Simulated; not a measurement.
Changing the gradient in the melt G_L: crystal pulling from the melt: segregation, interface stability, heat balance and point-defect regime. Computed by a small Python program. Command: `OMP_NUM_THREADS=1 python calculate.py 3024143 3024144 out.jsonl pull sweep`. One thread of a shared host (Intel(R) Xeon(R) Processor @ 2.30GHz), about 0.02 s of CPU time with the checks.

A dilute solute; steady pulling with a flat interface unless it is found unstable.

Inputs (values chosen for the exercise, modelled on aluminium in silicon):

| quantity | value | unit |
|---|---|---|
| equilibrium coefficient k0 | 0.002 | - |
| initial melt concentration C0 | 5.8e+19 | 1/cm^3 |
| diffusivity in the melt D | 0.00014 | cm^2/s |
| kinematic viscosity nu | 0.0028 | cm^2/s |
| crystal rotation | 2 | rpm |
| pull rate V | 1.4 | mm/min |
| solid conductivity k_S | 23 | W/(m K) |
| melt conductivity k_L | 61.6 | W/(m K) |
| latent heat per volume L | 4060 | J/cm^3 |
| melting point T_m | 1685 | K |
| interface energy gamma | 0.44 | J/m^2 |
| frozen fraction g | 0.87 | - |
| critical ratio xi_c | 0.13 | mm^2/(min K) |

Loss from the melt surface: none.

Constants: k_B = 1.380649e-23 J/K.

Method:
- delta = 1.61 D^(1/3) nu^(1/6) omega^(-1/2), omega = 2 pi rpm/60; k_eff = k0/[k0 + (1 - k0) exp(-V delta/D)] (Burton, Prim and Slichter); the melt at the interface is enriched by k_eff/k0.
- Axial profile: C_s = k_eff C0 (1 - g)^(k_eff - 1); bulk melt C_L = C_s/k_eff. Usable fraction: the g at which C_s has changed by 30 % from its first value (0.99 at most).
- k_S G_S = k_L G_L + L V; the largest rate for this G_S, with G_L = 0, is k_S G_S/L. Voronkov: the crystal grows vacancy-rich if V/G_S > xi_c and interstitial-rich if below; at fixed G_L the neutral rate solves V = xi_c G_S(V).
- Liquidus slope per concentration (van 't Hoff): |m| = k_B T_m^2 (1 - k0)/L. Solute gradient at the interface: G_C = (V/D) C_s (1 - k0)/k0. Constitutional supercooling sets in when |m| G_C > G_L. Critical C_s from the equality.
- Mullins-Sekerka for a thick solute layer: a ripple of wave number w grows if S(w) = -Gam w^2 - G* + |m| G_C (w* - V/D)/(w* - (1 - k0) V/D) > 0, Gam = gamma T_m/L, G* = (k_S G_S + k_L G_L)/(k_S + k_L), w* = V/(2D) + sqrt((V/(2D))^2 + w^2).
- The critical C_s is that at which the maximum of S over w is zero.

One run for each value:

| gradient in the melt G_L (K/cm) | V/G_S (mm^2/(min K)) | critical C_s (1/cm^3) | critical C_s, Mullins-Sekerka (1/cm^3) | neutral pull rate (mm/min) | wavelength at onset (micrometre) |
|---|---|---|---|---|---|
| 2.0 | 0.30078 | 2.4957e+16 | 1.7654e+17 | 0.1128 | 2237.3 |
| 3.1 | 0.28288 | 3.8683e+16 | 1.9656e+17 | 0.1748 | 2169.2 |
| 4.7 | 0.26034 | 5.8649e+16 | 2.2567e+17 | 0.2650 | 2084.5 |
| 7.2 | 0.23151 | 8.9845e+16 | 2.7117e+17 | 0.4059 | 1976.4 |
| 11.0 | 0.19816 | 1.3726e+17 | 3.4031e+17 | 0.6202 | 1849.7 |
| 17.0 | 0.16144 | 2.1213e+17 | 4.4947e+17 | 0.9585 | 1704.5 |
| 26.0 | 0.12633 | 3.2444e+17 | 6.1320e+17 | 1.4659 | 1554.6 |
| 40.0 | 0.09439 | 4.9914e+17 | 8.6785e+17 | 2.2552 | 1401.3 |

What does the table show, and why?

Over the rows, V/G_S (mm^2/(min K)) falls from 0.301 to 0.0944 (exponent d ln y / d ln x -0.14 between the first rows and -0.68 between the last); critical C_s (1/cm^3) rises from 2.50e16 to 4.99e17 (exponent d ln y / d ln x about 1.0 throughout); critical C_s, Mullins-Sekerka (1/cm^3) rises from 1.77e17 to 8.68e17 (exponent d ln y / d ln x 0.25 between the first rows and 0.81 between the last). The exponent of critical C_s stays at 1: the criterion compares with G_L.

Caution (all rows): the onset wavelength exceeds the stirred boundary layer, so flow cuts off the solute field assumed in this theory.

Extremes, crossings and ranges named in words are read from the listed rows.
